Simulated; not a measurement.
# A single thermoelectric leg as a cooler, constant properties: what changes with what

One leg between Th and Tc = Th - dT, with R = (l/sg + 2 rc)/A and K = ka A/l. Half of the Joule heat, contacts included, reaches each end.

Inputs (values chosen for the exercise):

| symbol | value | unit | meaning |
|---|---|---|---|
| S | 196 | uV/K | size of the Seebeck coefficient |
| sg | 1500 | S/cm | electrical conductivity |
| ka | 0.6 | W/(m K) | thermal conductivity |
| l | 2.5 | mm | leg length |
| A | 1.5 | mm^2 | leg area |
| Th | 300 | K | hot-side temperature |
| rc | 0 | ohm cm^2 | resistivity of each of the two contacts |
| dT | 35 | K | temperature difference |

Each table varies one quantity; the others keep the values above.

## Cooling against current

Qc = S Tc I - I^2 R/2 - K dT, power W = S dT I + I^2 R, COP = Qc/W. Qc is largest at I_q = S Tc/R, and COP at I_c = S dT/(R (Mz - 1)), Mz = sqrt(1 + Z (Th + Tc)/2), where COP = (Tc/dT)(Mz - Th/Tc)/(Mz + 1).

Cooling against current:

| I (A) | Qc (mW) | W (mW) | COP |
|---|---|---|---|
| 0.374 | 6.0485 | 4.1198 | 1.4681 |
| 1.13 | 38.998 | 21.940 | 1.7775 |
| 1.89 | 65.722 | 52.655 | 1.2481 |
| 2.65 | 86.027 | 96.207 | 0.89419 |
| 3.4 | 99.774 | 151.77 | 0.65741 |
| 4.16 | 107.33 | 220.82 | 0.48604 |
| 4.92 | 108.46 | 302.71 | 0.35831 |
| 5.67 | 103.29 | 396.11 | 0.26078 |
| 6.43 | 91.680 | 503.50 | 0.18209 |
| 7.19 | 73.648 | 623.72 | 0.11808 |
| 7.95 | 49.198 | 756.79 | 0.065009 |

What does the comparison show?

Qc goes from 6.05 through a maximum of 108 (at I = 4.92 A among the rows listed) to 49.2 mW, and the COP goes from 1.47 through a maximum of 1.78 (at I = 1.13 A among the rows listed) to 0.0650. The exact optima are I_q = 4.67 A and I_c = 0.666 A: Peltier cooling grows as I and Joule heat as I^2.

## Effect of the temperature difference

Same model as above.

Z = S^2/(R K); the lowest cold side is Tc,min = (sqrt(1 + 2 Z Th) - 1)/Z, so dT,max = Z Tc,min^2/2.

Effect of the temperature difference:

| dT (K) | I_c (A) | best COP | share of Carnot (%) | largest Qc (mW) |
|---|---|---|---|---|
| 10.7 | 0.1972 | 8.412 | 31.11 | 140.8 |
| 25.3 | 0.4753 | 3.129 | 28.82 | 121.3 |
| 40 | 0.7664 | 1.707 | 26.26 | 102.5 |
| 54.7 | 1.069 | 1.050 | 23.40 | 84.33 |
| 69.3 | 1.383 | 0.6734 | 20.23 | 67.06 |
| 84 | 1.713 | 0.4272 | 16.62 | 50.42 |
| 98.7 | 2.058 | 0.2548 | 12.49 | 34.52 |
| 113 | 2.410 | 0.1305 | 7.884 | 19.77 |
| 128 | 2.797 | 0.03024 | 2.250 | 5.062 |

What does the comparison show?

The best COP falls from 8.41 to 0.0302, its share of the Carnot value falls from 31.1 to 2.25 %, and the largest Qc falls from 141 to 5.06 mW; all vanish at dT,max = 133 K.

Computed by a small program: `OMP_NUM_THREADS=1 python calculate.py 2800127 2800128 out.jsonl`, one thread of a shared Intel Xeon 2.30GHz, about 0.01 s for the whole run.
